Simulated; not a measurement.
## Capacitances from the charging energies

Problem. A double dot with total capacitances C1, C2 and mutual capacitance Cm has EC1 = q^2 C2/(C1 C2 - Cm^2), EC2 = q^2 C1/(C1 C2 - Cm^2), ECm = q^2 Cm/(C1 C2 - Cm^2). Find C1, C2 and Cm.

Constants: q = 1.602176634e-19 C. Results are converted to the units shown.

EC1, EC2 and ECm (meV): 5.0975407  6.9012858  1.9409866

Solution. The capacitance matrix is q^2 times the inverse of the energy matrix.

C1 = 35.20 aF
C2 = 26.00 aF
Cm = 9.900 aF

Computed by a small program: `OMP_NUM_THREADS=1 python calculate.py 2470016 2470017 out.jsonl`, one thread of a shared Intel Xeon 2.30GHz, about 0.01 s for the whole run.
